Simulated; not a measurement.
# From one set of inputs to another, one input at a time

Model: sublimation growth of silicon carbide: vapour species, transport through an inert gas, growth rate and heat balance. Computed by a small Python program. Command: `OMP_NUM_THREADS=1 python calculate.py 3120633 3120634 out.jsonl pvt ladder`. One thread of a shared host (Intel(R) Xeon(R) Processor @ 2.30GHz), about 0.01 s of CPU time with the checks.

One-dimensional transport from source to seed; both surfaces are in equilibrium with SiC and carbon. Silicon is in excess in the vapour, so the carbon flux sets the growth. Molar volume of SiC 12.47 cm^3/mol; masses 28.09, 68.18 and 52.11 g/mol for Si, Si2C and SiC2.

The inputs printed are set A. Inputs not listed in the table keep their values of set A, so the rows need not describe a real material.

Inputs (values chosen for the exercise, of the order of those over SiC in contact with graphite): A(Si) = 12.83; B(Si) = 27450 K; A(Si2C) = 14.84; B(Si2C) = 34110 K; A(SiC2) = 15.14; B(SiC2) = 34140 K; seed temperature T = 2430 K; source less seed temperature = 29 K; gap L = 3.4 cm; inert gas pressure p = 12000 Pa; diffusivity at 273 K and 1e5 Pa = 0.15 cm^2/s; temperature exponent of D = 1.65; sticking coefficient alpha = 1; boule length = 0.98 cm.

Constants: k_B = 1.380649e-23 J/K; u = 1.6605390666e-27 kg; N_A = 6.02214076e+23 1/mol.

Method:
- log10(p_i/Pa) = A_i - B_i/T.
- Si/C = (p_Si + 2 p_Si2C + p_SiC2)/(p_Si2C + 2 p_SiC2); the carbon carried is p_Si2C + 2 p_SiC2.
- D = D0 (T_m/273)^n (1e5/p) at the mean temperature T_m. Flux of species i: J_i = (p_source - p_seed)/(R_d + R_i), R_d = k_B T_m L/D, R_i = 2 sqrt(2 pi m_i k_B T_m)/alpha for the two surfaces. Growth rate = (J_Si2C + 2 J_SiC2) V_m/N_A.
- Excess silicon = (J_Si + 2 J_Si2C + J_SiC2)/(J_Si2C + 2 J_SiC2) - 1.

Each row keeps all changes above it:
```
input moved                                from    to  Si/C in the vapour at the seed  excess silicon per SiC grown  R_d/R_i for SiC2
set A                                         -     -                           1.910                        0.6598               910
diffusivity at 273 K and 1e5 Pa (cm^2/s)   0.15  0.13                           1.910                        0.6598              1050
inert gas pressure p (Pa)                 12000  7200                           1.910                        0.6600               630
source less seed temperature (K)             29    46                           1.910                        0.6392               628
boule length (cm)                          0.98   2.6                           1.910                        0.6392               628
seed temperature T (K)                     2430  2310                           2.340                        0.9552               665
gap L (cm)                                  3.4   2.3                           2.340                        0.9554               450
```

Si/C in the vapour at the seed goes from 1.91 to 2.34, a factor 1.23 in all. The largest single move comes from seed temperature T (a factor 1.23). Excess silicon per SiC grown goes from 0.660 to 0.955, a factor 1.45 in all. The largest single move comes from seed temperature T (a factor 1.49). R_d/R_i for SiC2 goes from 910 to 450, a factor 0.494 in all. The largest single move comes from inert gas pressure p (a factor 0.600), and diffusivity at 273 K and 1e5 Pa works against it (a factor 1.15). The single moves hold for this order of the switches; the total does not depend on the order.

Extremes, crossings and ranges named in words are read from the listed rows.
